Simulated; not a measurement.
p-channel MOS with a buried SiGe layer: buried and surface channels: one step of the calculation.

Gate, insulator, undoped silicon cap (tc), undoped SiGe layer (tw), n-type body with full ionisation. One permittivity for all semiconductor layers. u is the upward band bending at the top of the SiGe layer, where the buried holes p2 sit as a sheet; the surface holes p1 sit at the insulator. Each sheet is one two-dimensional band: p = D Vt ln(1 + exp(eta)), D = m m0 q/(pi hbar^2). E0 = Eg - Vt ln(Nc/Nd) is the height of the Fermi level above the valence edge in the neutral body. Cox = eps0 eox/tox.

Question. New u. Depletion below the SiGe: u - Vt = q Nd W^2/(2 eps0 eps_r) + q Nd W tw/(eps0 eps_r); N_dep = Nd W; eta2 = (u + kv x - Eq - E0)/Vt; us = u + q (N_dep + p2) tc/(eps0 eps_r); eta1 = (us - Eq - E0)/Vt; Vg = Vfb - us - q (N_dep + p1 + p2)/Cox. Newton step u(new) = u - (Vg(u) - Vg)/s, s = dVg/du by central differences over 1e-6 V.

Inputs (values chosen for the exercise); band and dielectric values close to those of silicon:
```
symbol,value,unit,meaning
T,250,K,temperature
Eg,1.13,eV,band gap
eps_r,11.6,,relative permittivity
Nc,2.1e19,cm^-3,conduction-band density of states at T
eox,3.9,,relative permittivity of the gate insulator (close to silicon dioxide)
tox,1.3,nm,insulator thickness
Nd,2.2e17,cm^-3,donor density of the body below the channel
Vfb,0.15,V,flat-band voltage
x,0.43,,germanium fraction of the buried layer
kv,0.72,eV,valence-band offset per unit of x
tc,5.7,nm,silicon cap thickness
tw,3.5,nm,thickness of the SiGe layer
m1,0.52,m0,density-of-states mass of holes at the surface
m2,0.2,m0,density-of-states mass of holes in the SiGe
Eq,0.05,eV,"quantisation energy, taken equal in both channels"
Vg,-1.2,V,gate voltage
```

Constants: q = 1.602176634e-19 C, kB = 1.380649e-23 J/K, hbar = 1.054571817e-34 J s, m0 = 9.1093837015e-31 kg, Vt = kB T/q, eps0 = 8.8541878128e-14 F/cm where lengths are in cm. Results are converted to the units shown.

u after iteration 1 = 0.78898076 V

Find: W; N_dep; p2; us; p1; Vg(u); s; u after iteration 2.

Answer.

W = 63.468 nm
N_dep = 1.3963e12 cm^-2
p2 = 2.0822e12 cm^-2
us = 1.0983 V
p1 = 5.3686e12 cm^-2
Vg(u) = -1.4819 V
s = -64.930
u after iteration 2 = 0.78464 V

Range of the model: Fixed quantisation energies and sheet charges are rough: real levels rise with the field, and thin caps let the two channels merge.

A small program, `OMP_NUM_THREADS=1 python calculate.py 2042090 2042091 out.jsonl`; Intel Xeon 2.30GHz, shared host, one thread, about 0.03 s.
